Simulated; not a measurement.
# From ionised-impurity rate back to carrier energy E

Model: scattering rates of a carrier in a spherical band by Fermi's golden rule. Computed by a small Python program. Command: `OMP_NUM_THREADS=1 python calculate.py 3024970 3024971 out.jsonl scatter inv`. One thread of a shared host (Intel(R) Xeon(R) Processor @ 2.30GHz), about 0.02 s of CPU time with the checks.

For isotropic or elastic processes the rate listed is the momentum relaxation rate; for polar optical scattering the out-scattering rate W and the momentum rate W (1 - (k'/k) <cos>) differ. Transfer to upper valleys is left out, so total rates above their minima (about 0.3 eV in GaAs) are too low.

Inputs (values chosen for the exercise, for a model polar semiconductor):
```
quantity                        value    unit
effective mass m                 0.21     m_0
static permittivity eps_s        16.5       -
optical phonon energy hbar w     28.3     meV
ionised impurity density N_I  1.3e+17  1/cm^3
temperature T                     300       K
```

Crystal: polar. Band: parabolic. Impurity formula: Brooks-Herring. Further scattering: none.

Constants: k_B = 8.617333262e-05 eV/K; eps_0 = 8.8541878128e-12 F/m; k_B = 1.380649e-23 J/K; e = 1.602176634e-19 C; m_0 = 9.1093837015e-31 kg; hbar = 1.054571817e-34 J s.

Method:
- Phonon occupation N_q = 1/(exp(hbar w/(k_B T)) - 1).
- Debye screening by free carriers of density N_I: L_s = sqrt(eps_s eps_0 k_B T/(e^2 N_I)).
- Parabolic band: E = hbar^2 k^2/(2 m), speed v = hbar k/m, states per spin, volume and energy g(E) = m k/(2 pi^2 hbar^2). Masses are multiplied by m_0 and all formulas are in SI units.
- Singly charged impurities, momentum relaxation: 1/tau = N_I e^4 m (1 + 2 alpha E) Phi/(8 pi (eps_s eps_0)^2 hbar^3 k^3), with alpha = 0 for a parabolic band.
- Brooks-Herring: Phi = ln(1 + b) - b/(1 + b), b = 4 k^2 L_s^2.

Task: A run gave the result below. Find the carrier energy E, known to lie between 14 and 37 meV.

ionised-impurity rate = 2.627962e+12 1/s

Result:

Each step takes the trial c = (a f_b - b f_a)/(f_b - f_a), f being the result less the target and a, b, c the logarithms of the listed values; c replaces end b, the old b replaces a if the sign of f changed, and otherwise f_a is halved.

Scan of the range:
```
carrier energy E (meV)  ionised-impurity rate (1/s)
14.0                                    3.71840e+12
16.5                                    3.05720e+12
19.4                                    2.51530e+12
22.8                                    2.06640e+12
26.8                                    1.69417e+12
31.5                                    1.38670e+12
37.0                                    1.13415e+12
```

False position (Illinois rule, in the logarithm of the input) inside the bracket:
```
step    end a    end b    trial  ionised-impurity rate (1/s)
1     16.5000  19.4000  18.7578                  2.61987e+12
2     16.5000  18.7578  18.6706                  2.63467e+12
3     18.7578  18.6706  18.7101                  2.62795e+12
4     18.6706  18.7101  18.7100                  2.62796e+12
5     18.6706  18.7100  18.7100                  2.62796e+12
6     18.7100  18.7100  18.7100                  2.62796e+12
```

Ionised-impurity rate falls at every point of a 13-point scan of the range (every second point is shown), so one value fits; it is bracketed by 16.5 and 19.4. Answer: carrier energy E = 18.71 meV.
